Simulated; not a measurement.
Changing the time t: diffusion-limited precipitation (Ham) of oxygen in silicon, with curvature and internal gettering. Computed by a small Python program. Command: `OMP_NUM_THREADS=1 python calculate.py 3024513 3024514 out.jsonl oxyprecip sweep`. One thread of a shared host (Intel(R) Xeon(R) Processor @ 2.30GHz), about 0.03 s of CPU time with the checks.

N equal spheres grow from a supersaturated solution; each draws the steady flux of an isolated sphere, and the matrix concentration C falls as they grow.

Inputs (values chosen for the exercise, modelled on interstitial oxygen and iron in Czochralski silicon):
```
quantity                                 value    unit
oxygen concentration C0                9.3e+17  1/cm^3
solubility prefactor                   8.4e+22  1/cm^3
solubility energy                         1.53      eV
diffusion prefactor                       0.12  cm^2/s
diffusion energy                          2.54      eV
oxygen density in the precipitate C_p  4.6e+22  1/cm^3
interface energy gamma                    0.35   J/m^2
precipitate density N                    7e+08  1/cm^3
starting radius r0                         2.3      nm
temperature T                              975       C
```

Constants: k_B = 8.617333262e-05 eV/K; k_B = 1.380649e-23 J/K.

Method:
- C* and D are prefactor x exp(-energy/(k_B T)); S = C0/C*; capillary length l = 2 gamma/(C_p k_B T); critical radius r_c = l/ln S (strain ignored).
- Temperatures in kelvin are T(C) + 273.15.
- dr/dt = D (C - C* exp(l/r))/(C_p r), C = C0 - (4 pi/3) N C_p (r^3 - r0^3), integrated adaptively (tolerance 1e-10); oxygen precipitated = C0 - C, its share of the excess = (C0 - C)/(C0 - C*).

One run for each value:
```
time t (h)  radius r (nm)  oxygen precipitated (1/cm^3)  share of the excess precipitated
0.1                  3.77                    5.5761e+12                        6.3784e-06
0.3                  5.67                    2.2974e+13                        2.6279e-05
1                    9.77                    1.2409e+14                        1.4194e-04
3                   16.63                    6.1911e+14                        7.0819e-04
10                  30.18                    3.7078e+15                        4.2413e-03
30                  52.04                    1.9002e+16                        2.1736e-02
100                 92.93                    1.0826e+17                        1.2384e-01
300                145.94                    4.1921e+17                        4.7952e-01
1000               183.86                    8.3838e+17                        9.5900e-01
```

Describe the trends.

Over the rows, radius r (nm) rises from 3.77 to 184 (exponent d ln y / d ln x 0.37 between the first rows and 0.19 between the last); oxygen precipitated (1/cm^3) rises from 5.58e12 to 8.38e17 (exponent d ln y / d ln x 1.3 between the first rows and 0.58 between the last); share of the excess precipitated rises from 6.38e-6 to 0.959 (exponent d ln y / d ln x 1.3 between the first rows and 0.58 between the last).
